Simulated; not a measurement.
Inside a calculation. Model: speciation in dilute and buffered hydrofluoric acid, oxide etch rate and bath loading. Computed by a small Python program that keeps every step. Command: `OMP_NUM_THREADS=1 python calculate.py 3121197 3121198 out.jsonl hfetch walk`. One thread of a shared host (Intel(R) Xeon(R) Processor @ 2.30GHz), about 0.01 s of CPU time with the checks. Intermediate numbers are printed to about 6 digits and carried at full precision; extremes and crossings named in words are read from the listed rows.

Concentrations stand for activities, NH4+ and Cl- are spectators, and water ionisation is neglected. H, F and HF2 denote the ions H+, F- and HF2-. The base temperature is 298 K.

Inputs (values chosen for the exercise, of the order of those for thermal oxide at room temperature):
```
quantity                            value            unit
HF added                              2.3           mol/L
NH4F added                           0.98           mol/L
HCl added                               0           mol/L
K1 = [H][F]/[HF]                 0.000664           mol/L
K2 = [HF2]/([HF][F])                 4.41           L/mol
K3 = [H2F2]/[HF]^2                      0           L/mol
rate constant of neutral HF k_a       8.5  nm L/(min mol)
rate constant of HF2 k_b               61  nm L/(min mol)
activation energy                    0.34              eV
temperature error                     2.2               K
oxide removed per wafer               280              nm
wafer diameter                         15              cm
bath volume                            10               L
wafers processed                       50               -
```

Constants: k_B = 8.617333262e-05 eV/K.

## One trial

Fluoride balance: [HF] + [F] + 2 [HF2] + 2 [H2F2] = HF added + NH4F added. Acid balance: [H] + [HF] + [HF2] + 2 [H2F2] = HF added + HCl added. For a trial [H], [HF] = [H][F]/K1, and the fluoride balance is a quadratic in [F]. Take pH = 3. The residual is the left side of the acid balance less the right.

[F] = 0.411463 mol/L

[HF] = 0.619674 mol/L

[HF2] = 1.12443 mol/L

[H2F2] = 0 mol/L

residual = -0.554895 mol/L

The residual is negative, so the pH lies below 3.

## Bisection in pH

Ten halvings of the interval from -1 to 7; a positive residual moves the lower end up.

Steps:
```
step        low     high  trial pH  residual (mol/L)
1     -1.000000  7.00000   3.00000      -5.54895e-01
2     -1.000000  3.00000   1.00000       8.31545e-01
3      1.000000  3.00000   2.00000       1.08648e-01
4      2.000000  3.00000   2.50000      -2.44581e-01
5      2.000000  2.50000   2.25000      -7.35034e-02
6      2.000000  2.25000   2.12500       1.63711e-02
7      2.125000  2.25000   2.18750      -2.88998e-02
8      2.125000  2.18750   2.15625      -6.34424e-03
9      2.125000  2.15625   2.14062       4.99394e-03
10     2.140625  2.15625   2.14844      -6.80084e-04
```

## Equilibrium

The root is refined to 1e-13 in pH = -log10 [H].

pH = 2.14750

[F] = 0.134291 mol/L

[HF] = 1.44005 mol/L

[HF2] = 0.852830 mol/L

[H2F2] = 0 mol/L

The largest share of the fluorine, 52 %, is in HF2-. Caution: at ionic strengths above about 0.5 mol/L activities differ much from concentrations, so pH and rates are only indicative.

## Etch rate

Rate = k_a ([HF] + 2 [H2F2]) + k_b [HF2], an empirical two-term form. Time = oxide/rate; a temperature error changes the rate by exp((E_a/k_B)(1/298 - 1/(298 + error))) - 1.

etch rate = 64.2630 nm/min

share of HF2 in the rate = 80.9526 %

etch time = 261.426 s

rate change from the temperature error = 10.1892 %

## Trading HF for NH4F at fixed fluoride

Total fluoride is held at HF + NH4F added, without HCl; x is the share added as HF.

Against x:
```
x          pH  [F] (mol/L)  [HF] (mol/L)  [HF2] (mol/L)  rate (nm/min)
0.05  5.58311      2.96366       0.01166        0.15234         9.3919
0.15  4.90874      2.33950       0.04347        0.44852        27.7289
0.30  4.21265      1.44554       0.13342        0.85052        53.0158
0.40  3.72472      0.91655       0.26018        1.05163        66.3612
0.50  3.17897      0.50756       0.50623        1.13311        73.4225
0.60  2.63491      0.26151       0.91288        1.05280        71.9805
0.75  1.93149      0.09719       1.71377        0.73452        59.3728
0.90  1.26652      0.03124       2.54697        0.35089        43.0538
1.00  0.77945      0.01183       2.95949        0.15434        34.5706
```

[HF2] is largest at x = 0.5 and the rate at x = 0.5 among these rows; HF2 needs both HF and F. At its best the mixture etches 2.12 times as fast as HF alone.

## Bath loading

Loading: SiO2 + 6 HF -> 2 H + SiF6(2-) + 2 H2O. With y mol/L of oxide dissolved, 6 y of fluoride is bound and 4 y of acid is used up: the balances use fluoride - 6 y and acid - 4 y. y = wafers x area x thickness x 0.03745 mol/cm^3/volume, one face of each wafer.

oxide dissolved y = 0.926515 mmol/L

pH after loading = 2.14777

rate after loading = 64.1391 nm/min

change of the rate = -0.192830 %

Checks made by the program: charge balance [H] + [NH4] = [F] + [HF2] + [Cl] (relative difference below 1e-10).
